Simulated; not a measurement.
# Changing the wafers processed

Model: speciation in dilute and buffered hydrofluoric acid, oxide etch rate and bath loading. Computed by a small Python program. Command: `OMP_NUM_THREADS=1 python calculate.py 3121348 3121349 out.jsonl hfetch sweep`. One thread of a shared host (Intel(R) Xeon(R) Processor @ 2.30GHz), about 0.01 s of CPU time with the checks.

Concentrations stand for activities, NH4+ and Cl- are spectators, and water ionisation is neglected. H, F and HF2 denote the ions H+, F- and HF2-. The base temperature is 298 K.

Inputs (values chosen for the exercise, of the order of those for thermal oxide at room temperature): HF added = 0.045 mol/L; NH4F added = 0 mol/L; HCl added = 0 mol/L; K1 = [H][F]/[HF] = 0.000717 mol/L; K2 = [HF2]/([HF][F]) = 4.16 L/mol; K3 = [H2F2]/[HF]^2 = 2.63 L/mol; rate constant of neutral HF k_a = 10 nm L/(min mol); rate constant of HF2 k_b = 52 nm L/(min mol); activation energy = 0.33 eV; temperature error = 2.9 K; oxide removed per wafer = 2.1 nm; wafer diameter = 15 cm; bath volume = 5 L.

Constants: k_B = 8.617333262e-05 eV/K.

Method:
- Fluoride balance: [HF] + [F] + 2 [HF2] + 2 [H2F2] = HF added + NH4F added. Acid balance: [H] + [HF] + [HF2] + 2 [H2F2] = HF added + HCl added. For a trial [H], [HF] = [H][F]/K1, and the fluoride balance is a quadratic in [F].
- The root is refined to 1e-13 in pH = -log10 [H].
- Rate = k_a ([HF] + 2 [H2F2]) + k_b [HF2], an empirical two-term form.
- Time = oxide/rate; a temperature error changes the rate by exp((E_a/k_B)(1/298 - 1/(298 + error))) - 1.
- Loading: SiO2 + 6 HF -> 2 H + SiF6(2-) + 2 H2O. With y mol/L of oxide dissolved, 6 y of fluoride is bound and 4 y of acid is used up: the balances use fluoride - 6 y and acid - 4 y. y = wafers x area x thickness x 0.03745 mol/cm^3/volume, one face of each wafer.

One run for each value:
```
wafers processed  change of the rate (%)  pH after loading  oxide dissolved y (mmol/L)
10                            -3.668e-02             2.283                   2.780e-03
30                            -1.100e-01             2.282                   8.339e-03
100                           -3.668e-01             2.281                   2.780e-02
300                           -1.100e+00             2.278                   8.339e-02
1000                          -3.667e+00             2.266                   2.780e-01
3000                          -1.100e+01             2.232                   8.339e-01
10000                         -3.671e+01             2.105                   2.780e+00
```

Over the rows, change of the rate (%) falls from -0.0367 to -36.7 (exponent d ln y / d ln x about 1.0 throughout); pH after loading falls from 2.28 to 2.10; oxide dissolved y (mmol/L) rises from 0.00278 to 2.78 (exponent d ln y / d ln x about 1.0 throughout).
